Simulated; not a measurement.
# Changing the HCl per H2 in the feed y_h

Model: gas equilibrium in the Si-H-Cl system over solid silicon: deposition, etching and selectivity. Computed by a small Python program. Command: `OMP_NUM_THREADS=1 python calculate.py 3024807 3024808 out.jsonl sicl sweep`. One thread of a shared host (Intel(R) Xeon(R) Processor @ 2.30GHz), about 0.4 s of CPU time with the checks.

Ideal gas over pure silicon; species H2, HCl, SiCl4, SiHCl3, SiH2Cl2, SiCl2; Cl2 and SiH4 are negligible. Pressures in bar.

Inputs (values chosen for the exercise, modelled on the Si-H-Cl system):

| quantity | value | unit |
|---|---|---|
| temperature T | 1290 | K |
| pressure p | 1 | bar |
| source per H2 in the feed y_s | 0.16 | - |
| start: log10 p(HCl)/bar | -2 | - |
| largest number of steps | 60 | - |

Silicon source: SiCl4.

dH of formation from Si, H2, Cl2 (kJ/mol): HCl -94.38, SiCl4 -660.4, SiHCl3 -495.3, SiH2Cl2 -323.9, SiCl2 -170.2

dS of formation (J/(mol K)): HCl 5.83, SiCl4 -124, SiHCl3 -104, SiH2Cl2 -93.3, SiCl2 35.6

Constants: R = 8.314462618 J/(mol K).

Method:
- Per H2: Cl = 4 y_s + y_h, H = 2 + y_h, Si = y_s. Cl/H is conserved; Si/Cl is not.
- K_i = exp[-(dH_i - T dS_i)/(R T)]. Eliminating Cl2 with HCl, a species SiH_a Cl_c has p = K_i K_HCl^(-c) p(HCl)^c p(H2)^((a - c)/2) =: Q_i p(HCl)^c p(H2)^((a - c)/2).
- Two unknowns: for a trial p(HCl), p(H2) follows from the sum of pressures = p; the residual is r = log10[(sum c p)/(2 p(H2) + sum a p)] - log10(Cl/H), the sums running over all species with c chlorine and a hydrogen atoms, HCl included.
- Newton steps in log10 p(HCl) with a backward difference of 1e-6; where no p(H2) fits (a dash) the trial is lowered by 0.5 and later steps stay below it, by halving; the larger root for p(H2) is taken; stop at |r| < 1e-10.
- (Si/Cl) in equilibrium = sum of silicon species/(sum c p). Yield = 1 - (Si/Cl)eq/(Si/Cl)feed: positive for deposition, negative for etching. The feed is at the boundary when y_s/(Cl per H2) equals the equilibrium ratio.

One run for each value:

| HCl per H2 in the feed y_h | equilibrium yield | Si/Cl in equilibrium | Si/Cl in the feed | share of chlorine as HCl |
|---|---|---|---|---|
| 0.032 | -0.0759 | 0.2562 | 0.2381 | 0.09991 |
| 0.042 | -0.0923 | 0.2563 | 0.2346 | 0.09924 |
| 0.056 | -0.1153 | 0.2564 | 0.2299 | 0.09833 |
| 0.074 | -0.1448 | 0.2565 | 0.2241 | 0.09721 |
| 0.098 | -0.1841 | 0.2567 | 0.2168 | 0.09578 |
| 0.130 | -0.2366 | 0.2569 | 0.2078 | 0.09401 |
| 0.170 | -0.3021 | 0.2572 | 0.1975 | 0.09197 |
| 0.230 | -0.4004 | 0.2575 | 0.1839 | 0.08923 |
| 0.300 | -0.5151 | 0.2579 | 0.1702 | 0.08644 |

Over the rows, equilibrium yield falls from -0.0759 to -0.515; Si/Cl in equilibrium rises from 0.2562 to 0.2579 (exponent d ln y / d ln x 0.0013 between the first rows and 0.0049 between the last); Si/Cl in the feed falls from 0.238 to 0.170 (exponent d ln y / d ln x -0.054 between the first rows and -0.29 between the last).
